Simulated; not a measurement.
Image-sensor pixel with a pinned photodiode, signal and noise: one step of the calculation.

A buried n layer between a heavily doped p+ surface layer and a p layer is emptied into a floating diffusion, read through a source follower with correlated double sampling (reset noise cancelled). One-dimensional abrupt junctions; no blooming, lag or crosstalk.

Task. Pinning voltage and diode capacity. With k = 1 + Nn/Np, the two depletion regions meet at depth x = a sqrt(k)/(1 + sqrt(k)) from the p+ side; pinning voltage Vp = q Nn x^2/(2 eps0 eps_r) - Vb. Electrons in the diode at zero bias: Nn A [a - x0 (1 + 1/sqrt(k))], x0 = sqrt(2 eps0 eps_r Vb/(q Nn)).

Inputs (values chosen for the exercise); material values close to those of silicon: relative permittivity of the semiconductor eps_r = 11.5; photodiode area A = 22 um^2; doping of the buried n layer Nn = 1.1e17 cm^-3; thickness of that layer a = 210 nm; doping of the p layer below Np = 1.1e16 cm^-3; built-in voltage Vb = 0.8 V.

Constants: q = 1.602176634e-19 C, eps0 = 8.8541878128e-14 F/cm where lengths are in cm. Results are converted to the units shown.

Wanted: k; x; Vp; diode capacity.

Result.

k = 11.00
x = 161.4 nm
Vp = 1.453 V
diode capacity = 2.054e5 electrons

Computed by a small program: `OMP_NUM_THREADS=1 python calculate.py 2630107 2630108 out.jsonl`, one thread of a shared Intel Xeon 2.30GHz, about 0.01 s for the whole run.
